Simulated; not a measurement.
# Non-radiative capture by multiphonon emission, one effective mode, step by step

A worked calculation. Computed by a small Python program that keeps every step. Command: `OMP_NUM_THREADS=1 python calculate.py 3003834 3003835 out.jsonl capture walk`. One thread of a shared host (Intel(R) Xeon(R) Processor @ 2.30GHz), about 0.01 s of CPU time with the checks. Intermediate numbers are printed to about 5 digits and carried at full precision; extremes and crossings named in words are read from the listed rows.

The initial state (free carrier plus empty centre) lies dE above the final state; both have the same frequency and are displaced by dQ.

Inputs (values chosen for the exercise, with mass, screening and phonons like those of 4H-SiC): energy released dE = 0.467 eV; phonon energy hbar omega = 58.1 meV; Huang-Rhys factor S = 2.06; electron-phonon coupling W = 0.0029 eV/(u^(1/2) angstrom); cell volume V = 2480 angstrom^3; degeneracy g = 2; broadening b = 37 meV; carrier mass m = 1.94 m_0; temperature T = 200 K; defect density N_t = 3e+16 cm^-3.

Centre: neutral.

Constants: hbar^2/u = 4.18015928e-03 eV angstrom^2; k_B = 8.617333262e-05 eV/K; hbar = 6.582119569e-16 eV s; k_B = 1.380649e-23 J/K; m_0 = 9.1093837015e-31 kg.

## Geometry of the two curves

dQ = sqrt(2 S (hbar^2/u)/hbar omega); relaxation energy lambda = S hbar omega; phonons needed P = dE/hbar omega; classical barrier E_b = (dE - lambda)^2/(4 lambda); occupation n = 1/(exp(hbar omega/k_B T) - 1).

dQ = 0.54445 u^(1/2) angstrom

lambda = 0.119686 eV

P = 8.0379

classical barrier E_b = 0.25197 eV

occupation n = 0.035573

dE exceeds lambda: the inverted case usual for deep centres, in which the curves cross on the far side of the initial minimum.

## Phonon weights near resonance

Huang-Rhys weight for a net emission of p phonons: L_p = exp(-S (2n + 1)) ((n + 1)/n)^(p/2) I_p(2 S sqrt(n (n + 1))), I_p the modified Bessel function. M_p = sum_m w_m <m_i|Q|(m + p)_f>^2 with Q counted from the final minimum and Boltzmann weights w_m for m = 0..24; <m_i|Q|k_f> = sqrt((hbar^2/u)/(2 hbar omega)) [sqrt(k) <m|k-1> + sqrt(k+1) <m|k+1>], with overlaps of oscillators displaced by d = sqrt(2 S) summed on 1500 points from -16 to 16 + d. The delta function is a Gaussian of standard deviation b at dE - p hbar omega.

Weights:
```
p          L_p  M_p (u angstrom^2)  Gaussian (1/eV)
5   4.1596e-02          3.6206e-02       1.2343e-04
6   1.4735e-02          1.6716e-02       6.4435e-02
7   4.4780e-03          6.4189e-03       2.8573e+00
8   1.1915e-03          2.1058e-03       1.0763e+01
9   2.8194e-04          6.0226e-04       3.4440e+00
10  6.0060e-05          1.5255e-04       9.3609e-02
11  1.1634e-05          3.4653e-05       2.1613e-04
```

## Capture coefficient before scaling

C_0 = V (2 pi/hbar) g W^2 sum_p M_p Gaussian_p. The sum runs over the seven p from round(P) - 3 to round(P) + 3; 1 angstrom^3 = 1e-24 cm^3.

sum_p M_p Gaussian_p = 0.044176 u angstrom^2/eV

C_0 = 1.7591e-11 cm^3/s

## Scaled coefficient, cross-section and lifetime

For a neutral centre the Sommerfeld factor is 1. C = s C_0; v = sqrt(3 k_B T/m); sigma = C/v; tau = 1/(C N_t).

Sommerfeld factor s = 1

capture coefficient C = 1.7591e-11 cm^3/s

thermal velocity v = 6.8466e+06 cm/s

cross-section sigma = 2.5693e-18 cm^2

capture time = 1.8950e-06 s

## Quantum against classical capture

C_0 = V (2 pi/hbar) g W^2 sum_p M_p Gaussian_p. Here the sum runs over all p. Classical (Marcus) form: replace the sum by Q_c^2 exp(-E_b/k_B T)/sqrt(4 pi lambda k_B T), Q_c = dQ (dE + lambda)/(2 lambda). The last column is -k_B d ln C_0/d(1/T) from this row and the one above.

Against temperature:
```
T (K)  C_0, quantum (cm^3/s)  C_0, classical (cm^3/s)  Sommerfeld factor  activation energy (eV)
54                1.5345e-11               2.5847e-32                  1                       -
100               1.5416e-11               1.2470e-21                  1              4.6993e-05
170               1.6542e-11               1.6197e-16                  1              1.4744e-03
270               2.1356e-11               7.5080e-14                  1              1.0104e-02
400               3.2794e-11               2.0831e-12                  1              3.0705e-02
610               6.1718e-11               2.0892e-11                  1              6.3312e-02
940               1.2422e-10               9.0550e-11                  1              1.0473e-01
1500              2.3730e-10               2.2895e-10                  1              1.4045e-01
```

At 54.0 K the quantum value is 5.9e20 times the classical one: C_0 comes from tunnelling out of the lowest level and hardly depends on T. At 1500 K the ratio is 1.0. The largest apparent activation energy is 0.140 eV against the classical barrier of 0.252 eV, so an Arrhenius fit understates the barrier, through tunnelling and the broadening b at low T and the T^(-1/2) prefactor at high T.

Checks made by the program: Bessel formula against the sum over overlaps (relative difference below 1e-10).
